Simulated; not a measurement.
Worked calculation: Monte Carlo simulation of one carrier in a uniform electric field. Computed by a small Python program that keeps every step. Command: `OMP_NUM_THREADS=1 python calculate.py 3017846 3017847 out.jsonl mcfl walk`. One thread of a shared host (Intel(R) Xeon(R) Processor @ 2.30GHz), about 3 s of CPU time with the checks. Intermediate numbers are printed to about 6 digits and carried at full precision; extremes and crossings named in words are read from the listed rows.

The force e F acts along +z. Flights end at the constant total rate Gamma; the part of Gamma that the real rates do not fill is self-scattering, which leaves k unchanged. One valley, no impurities and no intervalley scattering.

Inputs (values chosen for the exercise, modelled on Ga2O3):
```
quantity                                             value    unit
effective mass m                                     0.277     m_0
non-parabolicity alpha                                0.14    1/eV
static permittivity eps_s                             10.2       -
high-frequency permittivity eps_inf                    3.6       -
density rho                                           5880  kg/m^3
sound velocity v_l                                    6610     m/s
acoustic deformation potential D_A                     6.9      eV
optical phonon energy hbar w                          44.4     meV
lattice temperature T                                  250       K
electric field F                                       2.8   kV/cm
energy E_max up to which Gamma must cover the rates    0.6      eV
seed of the random numbers                            3670       -
```

Crystal: polar. Band: Kane.

starting wave vector (1/nm): -0.21  0.25  0.038

Constants: k_B = 1.380649e-23 J/K; e = 1.602176634e-19 C; hbar = 1.054571817e-34 J s; m_0 = 9.1093837015e-31 kg; hbar = 6.582119569e-16 eV s; eps_0 = 8.8541878128e-12 F/m; k_B = 8.617333262e-05 eV/K.

## Total rate Gamma

Kane band: hbar^2 k^2/(2 m) = E (1 + alpha E), speed v = hbar k/(m (1 + 2 alpha E)), states per spin, volume and energy g(E) = m k (1 + 2 alpha E)/(2 pi^2 hbar^2); overlap factors are set to 1. Masses are multiplied by m_0 and all formulas are in SI units. Phonon occupation N_q = 1/(exp(hbar w/(k_B T)) - 1). Acoustic deformation potential (elastic, equipartition, absorption and emission together): 1/tau = 2 pi k_B T D_A^2 g(E)/(hbar rho v_l^2). Polar optical, unscreened: W = e^2 w (1/eps_inf - 1/eps_s) m (1 + 2 alpha E') ln|(k + k')/(k - k')| / (4 pi eps_0 hbar^2 k), times N_q for absorption (E' = E + hbar w) and N_q + 1 for emission (E' = E - hbar w > 0), with alpha = 0 for a parabolic band; mean cosine of the angle <cos> = (k^2 + k'^2)/(2 k k') - 1/ln|(k + k')/(k - k')|. Gamma is 1.05 times the largest total rate on the grid E = (j + 1/2) E_max/400, j = 0..399.

largest total rate = 197.988 1e12/s

energy of the largest rate = 147.75 meV

Gamma = 207.887 1e12/s

## Flight 1

Random numbers (0.02 to 0.98, from up to 60 sets tried for early real events), one row a flight:
```
       r1      r2      r3      r4
1  0.7597  0.0744  0.2675  0.1969
2  0.9118  0.2217  0.4767  0.1070
3  0.1376  0.4500  0.7822  0.2720
4  0.0347  0.7385  0.1885  0.1762
5  0.3080  0.5219  0.0492  0.2020
6  0.4452  0.3189  0.7288  0.7889
7  0.7868  0.2427  0.1880  0.9302
```

Flight: t = -ln(r1)/Gamma; k_z grows by e F t/hbar; E follows from the band; dz = (E_end - E_start)/(e F). Use row 1 of the random numbers.

flight time t = 1.32202 fs

k at the end of the flight (1/nm): -0.210000  0.250000  0.038562

energy at the end = 14.8360 meV

displacement dz = 0.0210635 nm

## Scattering event 1

Choice: with cumulative rates in the order acoustic, absorption, emission, the process is the first whose sum exceeds r2 Gamma; if none, self-scattering. Final state: E' = E, E + hbar w or E - hbar w gives k'. Isotropic processes: cos(theta) = 1 - 2 r3 from the z axis, phi = 2 pi r4, k' (sin theta cos phi, sin theta sin phi, cos theta). Polar processes: cos(b) = [1 + xi - (1 + 2 xi)^r3]/xi, xi = 2 k k'/(k - k')^2, b from the old direction n; new direction cos b n + sin b (cos phi e1 + sin phi e2), e1 = (z x n)/|z x n|, e2 = n x e1.

cumulative rates (1e12/s): acoustic 0.3712, absorption 31.7456, emission 31.7456

r2 Gamma = 15.4668 1e12/s

Process chosen: absorption

k after event 1, the start of the next flight (1/nm): -0.407537  0.283588  0.433279

## Flight 2

Use row 2 of the random numbers.

flight time t = 0.444157 fs

k at the end of the flight (1/nm): -0.407537  0.283588  0.433468

energy at the end = 59.2581 meV

displacement dz = 0.0791335 nm

## Scattering event 2

The formulas are those given above.

cumulative rates (1e12/s): acoustic 0.753, absorption 29.138, emission 150.626

r2 Gamma = 46.0886 1e12/s

Process chosen: emission

k after event 2, the start of the next flight (1/nm): -0.139903  -0.167270  0.246367

## All printed flights

Drift estimate: sum dz / sum t.

Flights:
```
flight   t (fs)  E at the end (meV)  dz (nm)          process  k_x (1/nm)  k_y (1/nm)  k_z (1/nm)
1        1.3220             14.8360  0.02106       absorption   -0.407537    0.283588    0.433279
2        0.4442             59.2581  0.07913         emission   -0.139903   -0.167270    0.246367
3        9.5408             15.1343  0.98632  self-scattering   -0.139903   -0.167270    0.250426
4       16.1675             15.6125  1.70799  self-scattering   -0.139903   -0.167270    0.257303
5        5.6649             15.7831  0.60935  self-scattering   -0.139903   -0.167270    0.259713
6        3.8926             15.9013  0.42199  self-scattering   -0.139903   -0.167270    0.261369
7        1.1534             15.9365  0.12555  self-scattering   -0.139903   -0.167270    0.261860
```

drift estimate from these flights = 103480 m/s

5 of the 7 flights end in self-scattering. So few flights say little about the drift velocity: the estimate is noise at this length.

## Low-field mobility from the linear Boltzmann equation

On the grid E_j = (j + 1/2) hbar w/12 up to 20 k_B T + 2 hbar w, solve (sum of rates) l(E) = v(E) + W_abs <cos> l(E + hbar w) + W_em <cos> l(E - hbar w); mu_0 = e sum g v l exp(-E/k_B T)/(3 k_B T sum g exp(-E/k_B T)).

low-field mobility mu_0 = 175.165 cm^2/(V s)

## Long runs: velocity against field

Each row: 250 carriers from a thermal start, 1600 flights each, the first half discarded, random numbers not printed; the error is the standard error over ten groups; the mean energy is taken at the ends of flights, which sample time evenly. Fields at which more than 0.02 % of the events exceed Gamma are left out.

Monte Carlo results:
```
F (kV/cm)  drift velocity (1e5 m/s)  error (1e5 m/s)  mu_0 F (1e5 m/s)  mean energy (meV)  real events (%)
0.7                         0.00628           0.0086          0.012262               33.2             29.2
1.4                         0.01840           0.0054          0.024523               32.8             29.2
2.8                         0.04210           0.0089          0.049046               33.0             29.2
5.6                         0.08970           0.0065          0.098092               32.9             29.3
11.0                        0.18200           0.0078          0.192681               33.2             29.5
```

At the lowest field the drift velocity is 0.51 +/- 0.70 of the ohmic value mu_0 F, at the highest 0.94 +/- 0.04. The mean energy stays at 33 meV against the parabolic-band thermal value 3 k_B T/2 = 32 meV: the curve ends near the ohmic line. Only 29 to 30 % of the events are real; the rest is the price of a constant Gamma.

Checks made by the program: energy gained in the printed flights against e F dz (relative difference 7e-10).
